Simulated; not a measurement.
# Inputs raised by 10 %, one at a time

Model: hydrogen passivation and dissociation of interface defects with a spread of activation energies. Computed by a small Python program. Command: `OMP_NUM_THREADS=1 python calculate.py 3030702 3030703 out.jsonl passivation sens`. One thread of a shared host (Intel(R) Xeon(R) Processor @ 2.30GHz), about 0.03 s of CPU time with the checks.

Active defects P react as P + H2 -> HP + H and HP -> P + H; released atomic hydrogen is removed. All defects start active. Activation energies are normally distributed, independently for the two reactions.

Inputs (values chosen for the exercise, close to those used for dangling bonds at Si/SiO2):
```
quantity,value,unit
defect density N_0,1.8e+12,cm^-2
mean passivation energy E_f,1.43,eV
spread s_f,0.14,eV
prefactor k_f0,3.7e-08,cm^3/s
mean dissociation energy E_d,2.72,eV
spread s_d,0.052,eV
prefactor k_d0,1.5e+13,1/s
dissolved hydrogen [H2],6.7e+17,cm^-3
anneal temperature T,620,K
anneal time t,680,s
```

Ambient: hydrogen.

Constants: k_B = 8.617333262e-05 eV/K.

Method. a = k_f0 [H2] exp(-E_f/k_B T), b = k_d0 exp(-E_d/k_B T); the active share of one kind of site is b/(a + b) + (a/(a + b)) exp(-(a + b) t). Full average: z from -5 to 5 in steps of 0.125 with normalised weights exp(-z^2/2), energy = mean + spread x z, over both energies.

Runs:
```
input moved,from,to,active share,"active share, single energy",dissociation rate b (1/s),passivation rate a (1/s)
base run,-,-,0.06899,1.9762e-08,1.1644e-09,0.05892
mean passivation energy E_f (eV),1.43,1.573,0.29498,6.3505e-02,1.1644e-09,0.00405
spread s_f (eV),0.14,0.154,0.08603,1.9762e-08,1.1644e-09,0.05892
mean dissociation energy E_d (eV),2.72,2.992,0.06899,1.2157e-10,7.1630e-12,0.05892
dissolved hydrogen [H2] (cm^-3),6.7e+17,7.37e+17,0.06461,1.7965e-08,1.1644e-09,0.06481
anneal temperature T (K),620,682,0.00527,1.7746e-07,1.1915e-07,0.67143
anneal time t (s),680,748,0.06461,1.9762e-08,1.1644e-09,0.05892
prefactor k_d0 (1/s),1.5e+13,1.65e+13,0.06899,2.1738e-08,1.2808e-09,0.05892
```

Exponents ln(y'/y) / ln(x'/x):
```
input,active share,"active share, single energy",dissociation rate b,passivation rate a
mean passivation energy E_f,15.244,157.201,0.000,-28.082
spread s_f,2.315,0.000,0.000,0.000
mean dissociation energy E_d,0.000,-53.415,-53.415,0.000
dissolved hydrogen [H2],-0.689,-1.000,0.000,1.000
anneal temperature T,-26.992,23.030,48.559,25.529
anneal time t,-0.689,0.000,0.000,0.000
prefactor k_d0,0.000,1.000,1.000,0.000
```

Among the inputs moved here: active share answers most in size to anneal temperature T (exponent -26.992), next to mean passivation energy E_f (+15.244); its exponent is below 0.0005 for mean dissociation energy E_d, prefactor k_d0. Active share, single energy answers most in size to mean passivation energy E_f (exponent +157.201), next to mean dissociation energy E_d (-53.415); its exponent is below 0.0005 for spread s_f, anneal time t. Dissociation rate b answers most in size to mean dissociation energy E_d (exponent -53.415), next to anneal temperature T (+48.559); its exponent is below 0.0005 for mean passivation energy E_f, spread s_f, dissolved hydrogen [H2], anneal time t. Passivation rate a answers most in size to mean passivation energy E_f (exponent -28.082), next to anneal temperature T (+25.529); its exponent is below 0.0005 for spread s_f, mean dissociation energy E_d, anneal time t, prefactor k_d0. Its exponent +1.000 in dissolved hydrogen [H2]: first order in [H2].
